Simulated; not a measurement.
Changing the forward bias V: trap-assisted generation and recombination current of an abrupt junction. Computed by a small Python program. Command: `OMP_NUM_THREADS=1 python calculate.py 3008243 3008244 out.jsonl junctionleak sweep`. One thread of a shared host (Intel(R) Xeon(R) Processor @ 2.30GHz), about 0.02 s of CPU time with the checks.

Depletion approximation, flat quasi-Fermi levels across the depleted layer, long neutral regions with minority lifetimes tau_n and tau_p, full ionisation and Boltzmann statistics. Voltages in exponents stand for e V.

Inputs (values chosen for the exercise, with bands and screening modelled on InP): gap E_g = 1.38 eV; electron mass m_e = 0.0795 m_0; valleys M_c = 1; hole mass m_h = 0.592 m_0; dielectric constant eps = 12.9; acceptor density N_A = 8.5e+17 cm^-3; donor density N_D = 1.5e+17 cm^-3; capture time tau_n = 2.6e-09 s; capture time tau_p = 3.2e-06 s; trap level E_t - E_i = 0 eV; electron diffusion coefficient D_n = 6.9 cm^2/s; hole diffusion coefficient D_p = 4.7 cm^2/s; temperature T = 350 K; tunnelling mass m_t = 0.34 m_0.

Field enhancement: Hurkx tunnelling factor.

Constants: k_B = 8.617333262e-05 eV/K; m_0 = 9.1093837015e-31 kg; k_B = 1.380649e-23 J/K; h = 6.62607015e-34 J s; e = 1.602176634e-19 C; eps_0 = 8.8541878128e-12 F/m; hbar = 1.054571817e-34 J s.

Method:
- N_c = 2 M_c (2 pi m_e k_B T/h^2)^(3/2) and N_v = 2 (2 pi m_h k_B T/h^2)^(3/2), masses in units of m_0.
- n_i = sqrt(N_c N_v) exp(-E_g/2 k_B T); V_bi = (k_B T/e) ln(N_A N_D/n_i^2); diffusion saturation current J_d0 = e n_i^2 [sqrt(D_n/tau_n)/N_A + sqrt(D_p/tau_p)/N_D].
- W = sqrt(2 eps eps_0 (V_bi - V)(1/N_A + 1/N_D)/e), x_p = W N_D/(N_A + N_D), x_n = W - x_p, peak field F_m = 2 (V_bi - V)/W; reverse bias means V = -V_r.
- Both capture times are divided by 1 + Gamma, Gamma = 2 sqrt(3 pi) (F/F_G) exp((F/F_G)^2), F_G = sqrt(24 m_t (k_B T)^3)/(e hbar) (the low-field Hurkx form), F being the local field, linear in x from 0 at the edges to F_m.
- Potential from the p edge: phi = (V_bi - V) x^2/(x_p W) on the p side and (V_bi - V)[1 - (W - x)^2/(x_n W)] on the n side; p = N_A exp(-phi/k_B T), n = n_i^2 exp(V/k_B T)/p; U = (n p - n_i^2)/[tau_p (n + n_i exp(dE/k_B T)) + tau_n (p + n_i exp(-dE/k_B T))], dE = E_t - E_i, n1 = n_i exp(dE/k_B T), p1 = n_i exp(-dE/k_B T); J_t = e int U dx by the trapezoid rule on 400 intervals on each side.
- Total J = J_t + J_d0 (exp(V/k_B T) - 1); ideality n = (e/k_B T) dV/d ln J, central difference of 1 mV.

One run for each value:
```
forward bias V (V)  total forward current (A/cm^2)  recombination current in the layer (A/cm^2)  ideality factor
0.14                                    2.9830e-09                                   2.9829e-09           1.3746
0.25                                    3.1125e-08                                   3.1119e-08           1.7427
0.36                                    2.2243e-07                                   2.2220e-07           1.9304
0.47                                    1.4396e-06                                   1.4308e-06           1.9607
0.59                                    1.1201e-05                                   1.0728e-05           1.8966
0.70                                    8.6349e-05                                   6.8193e-05           1.6354
0.81                                    1.1336e-03                                   4.3702e-04           1.2324
1.00                                    3.8985e-01                                   1.0679e-02           1.0144
```

Give the missing row, forward bias V (V) = 0.92.

Computed row:
```
forward bias V (V)  total forward current (A/cm^2)  recombination current in the layer (A/cm^2)  ideality factor
0.92                                    2.9548e-02                                   2.8247e-03           1.0490
```

Interpolating between the two neighbouring rows (the first column on a logarithmic scale, the others too where they are positive) misses most in total forward current (A/cm^2), by 31 %. Over the rows, total forward current (A/cm^2) rises from 2.98e-9 to 0.390 (exponent d ln y / d ln x 4.0 between the first rows and 31 between the last); recombination current in the layer (A/cm^2) rises from 2.98e-9 to 0.0107 (exponent d ln y / d ln x 4.0 between the first rows and 16 between the last); ideality factor goes from 1.37 through a maximum among these rows, 1.96 at 0.470, to 1.01. The ideality is highest where recombination in the layer rules and n and p exceed n1 and p1; it falls towards 1 as diffusion takes over.

Extremes, crossings and ranges named in words are read from the listed rows.
